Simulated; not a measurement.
Composition and lattice constants: virtual-crystal alloy A(1-x)B(x) in sp3s* tight binding.

sp3s* tight binding, nearest neighbours only: anion (a) at 0, cation (c) at a/4 (1,1,1), orbitals s, px, py, pz, s* on each; k in units of 2 pi/a. With phases e_j = exp(i (pi/2) k.n_j) for n = (1,1,1), (1,-1,-1), (-1,1,-1), (-1,-1,1): g0 = (e1+e2+e3+e4)/4, g1 = (e1+e2-e3-e4)/4, g2 = (e1-e2+e3-e4)/4, g3 = (e1-e2-e3+e4)/4. The diagonal holds the levels Esa, Epa, Exa (s*) and Esc, Epc, Exc. Anion-cation block: <sa|sc> = Vss g0; <sa|xc> = Vsapc g1; <xa|sc> = -Vscpa g1; <xa|xc> = Vxx g0; <xa|yc> = <ya|xc> = Vxy g3, <xa|zc> = <za|xc> = Vxy g2, <ya|zc> = <za|yc> = Vxy g1; <s*a|xc> = Vxapc g1; <xa|s*c> = -Vpaxc g1; y and z take g2 and g3 in place of g1; s-s* and s*-s* vanish.

Virtual crystal: a(x) = (1 - x) aA + x aB (Vegard); the six levels are averaged linearly; the seven couplings follow Harrison's rule, V(x) a(x)^2 = (1 - x) V_A aA^2 + x V_B aB^2. No spin-orbit coupling and no disorder. Gaps are measured from the top of the valence band at Gamma; the Delta value is the minimum on (kx,0,0) for kx from 0.5 to 1.

Parameters, chosen for this exercise (A near a published set for GaAs, B for AlAs; such sets place X and L only to about 0.5 eV; not measured data):
- aA = 5.658 angstrom (lattice constant of A)
- aB = 5.657 angstrom (of B)
- pA = (-8.369, 1.043, -2.646, 3.681, 8.61, 6.732, -6.475, 1.95, 5.077, 4.487, 5.781, 4.831, 4.804) eV (order Esa, Epa, Esc, Epc, Exa, Exc, Vss, Vxx, Vxy, Vsapc, Vscpa, Vxapc, Vpaxc)
- pB = (-7.509, 0.986, -1.165, 3.577, 7.502, 6.748, -6.639, 1.872, 4.295, 5.107, 5.5, 4.527, 5.007) eV (the same for B)
- x = 0.25 (fraction of B)

Gaps of the alloy.

One parameter was then changed.

Results before and after:

| case | gap Gamma (eV) | gap Delta (eV) | gap L (eV) | kx of the Delta minimum |
|---|---|---|---|---|
| base | 1.9262 | 2.1091 | 1.9454 | 1.000 |
| changed | 1.8537 | 2.0964 | 1.8958 | 1.000 |

Which of these changes was made? (a) aB = 5.544 angstrom; (b) aA = 5.771 angstrom; (c) x = 0.2.
Answer: (c) x = 0.2. Of the candidates, run in turn, only this one gives the changed row.

All candidates:

| case | gap Gamma (eV) | gap Delta (eV) | gap L (eV) | kx of the Delta minimum |
|---|---|---|---|---|
| base | 1.9262 | 2.1091 | 1.9454 | 1.000 |
| x = 0.2 | 1.8537 | 2.0964 | 1.8958 | 1.000 |
| aA = 5.771 angstrom | 1.9261 | 2.1053 | 1.9432 | 1.000 |
| aB = 5.544 angstrom | 1.9261 | 2.1052 | 1.9432 | 1.000 |

The lattice constants enter only through the weights of the couplings.

A small program: `OMP_NUM_THREADS=1 python calculate.py 1450359 1450360 out.jsonl`; about 0.07 s, one thread, shared Intel(R) Xeon(R) Processor @ 2.30GHz.
